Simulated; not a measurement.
Worked calculation: gas equilibrium in the Si-H-Cl system over solid silicon: deposition, etching and selectivity. Computed by a small Python program that keeps every step. Command: `OMP_NUM_THREADS=1 python calculate.py 3020597 3020598 out.jsonl sicl walk`. One thread of a shared host (Intel(R) Xeon(R) Processor @ 2.30GHz), about 0.2 s of CPU time with the checks. Intermediate numbers are printed to about 6 digits and carried at full precision; extremes and crossings named in words are read from the listed rows.

Ideal gas over pure silicon; species H2, HCl, SiCl4, SiHCl3, SiH2Cl2, SiCl2; Cl2 and SiH4 are negligible. Pressures in bar.

Inputs (values chosen for the exercise, modelled on the Si-H-Cl system):
```
quantity,value,unit
temperature T,1250,K
pressure p,0.3,bar
source per H2 in the feed y_s,0.004,-
HCl per H2 in the feed y_h,0,-
start: log10 p(HCl)/bar,-2,-
largest number of steps,60,-
```

Silicon source: SiH2Cl2.

dH of formation from Si, H2, Cl2 (kJ/mol): HCl -94.53, SiCl4 -658.2, SiHCl3 -500.9, SiH2Cl2 -323.7, SiCl2 -170.8

dS of formation (J/(mol K)): HCl 6.11, SiCl4 -125, SiHCl3 -102, SiH2Cl2 -92.8, SiCl2 36.5

Constants: R = 8.314462618 J/(mol K).

## Equilibrium constants

K_i = exp[-(dH_i - T dS_i)/(R T)]. Eliminating Cl2 with HCl, a species SiH_a Cl_c has p = K_i K_HCl^(-c) p(HCl)^c p(H2)^((a - c)/2) =: Q_i p(HCl)^c p(H2)^((a - c)/2).

log10 K_i: HCl 4.2693, SiCl4 20.9749, SiHCl3 15.6032, SiH2Cl2 8.6791, SiCl2 9.0437

log10 Q_i: SiCl4 3.89788, SiHCl3 2.79544, SiH2Cl2 0.14061, SiCl2 0.50520

## Ratios in the feed

Per H2: Cl = 2 y_s + y_h, H = 2 + 2 y_s + y_h, Si = y_s. Cl/H is conserved; Si/Cl is not.

Cl/H = 0.00398406

Si/Cl in the feed = 0.5

## Solving for the gas

Two unknowns: for a trial p(HCl), p(H2) follows from the sum of pressures = p; the residual is r = log10[(sum c p)/(2 p(H2) + sum a p)] - log10(Cl/H), the sums running over all species with c chlorine and a hydrogen atoms, HCl included. Newton steps in log10 p(HCl) with a backward difference of 1e-6; where no p(H2) fits (a dash) the trial is lowered by 0.5 and later steps stay below it, by halving; the larger root for p(H2) is taken; stop at |r| < 1e-10.

Iteration:
```
step,log10 p(HCl),p(H2) (bar),residual r
1,-2.00000,0.285586,9.94378e-01
2,-2.43282,0.296020,2.68840e-01
3,-2.64355,0.297638,1.78802e-02
4,-2.65942,0.297727,5.59875e-05
5,-2.65947,0.297727,5.22446e-10
6,-2.65947,0.297727,0
```

partial pressures (bar): H2 0.297727, HCl 0.00219045, SiCl4 2.05293e-06, SiHCl3 2.20403e-05, SiH2Cl2 6.63251e-06, SiCl2 5.15763e-05

converged (1 yes, 0 no) = 1

The main silicon carrier is SiCl2, with 63 % of the gaseous silicon.

## Deposition or etching

(Si/Cl) in equilibrium = sum of silicon species/(sum c p). Yield = 1 - (Si/Cl)eq/(Si/Cl)feed: positive for deposition, negative for etching. The feed is at the boundary when y_s/(Cl per H2) equals the equilibrium ratio.

Si/Cl in equilibrium = 0.0345633

equilibrium yield = 0.930873

share of chlorine as HCl = 0.919893

Up to 93 % of the silicon fed can deposit.

## Temperature

The formulas are those given above.

Shares of the gaseous silicon, Si/Cl and yield (1 - (Si/Cl)eq/(Si/Cl)feed):
```
T (K),SiCl4,SiHCl3,SiH2Cl2,SiCl2,Si/Cl,yield
900,0.146278,0.794780,0.0574842,0.001458,0.267568,0.464864
1000,0.143555,0.770538,0.0718287,0.014078,0.193916,0.612167
1100,0.112798,0.697056,0.0929946,0.097152,0.102047,0.795906
1200,0.050465,0.437631,0.0982195,0.413685,0.045091,0.909818
1300,0.010735,0.143136,0.0575813,0.788548,0.030321,0.939358
1400,0.001800,0.036099,0.0249140,0.937187,0.029164,0.941671
1500,0.000339,0.009759,0.0108422,0.979060,0.030830,0.938340
1600,0.000076,0.003022,0.0051047,0.991797,0.033050,0.933900
```

Si/Cl in equilibrium is least among these rows at 1400 K (0.0292), where the yield peaks at 0.942. On the cool side the chlorosilanes are stable and hold silicon; on the hot side SiCl2, favoured by entropy, takes it back (0.1 % of the gaseous silicon at 900 K, 99.2 % at 1600 K).

## Source concentration

No added HCl in this table; deposit per H2 = y_s x yield.

At T and p:
```
y_s,Cl/H,Si/Cl,yield,deposit per H2
0.001,0.000999,0.007726,0.984548,0.000985
0.003,0.002991,0.025295,0.949410,0.002848
0.01,0.009901,0.085585,0.828831,0.008288
0.03,0.029126,0.171256,0.657487,0.019725
0.06,0.056604,0.214114,0.571772,0.034306
0.1,0.090909,0.236100,0.527799,0.052780
0.2,0.166667,0.254891,0.490219,0.098044
0.35,0.259259,0.263338,0.473324,0.165663
```

The yield falls from 0.985 to 0.473 as the chlorine content rises, because the chlorides go as higher powers of p(HCl). The deposit per H2 still rises in the last row.

Checks made by the program: sum of pressures and Cl/H (relative difference below 1e-10).
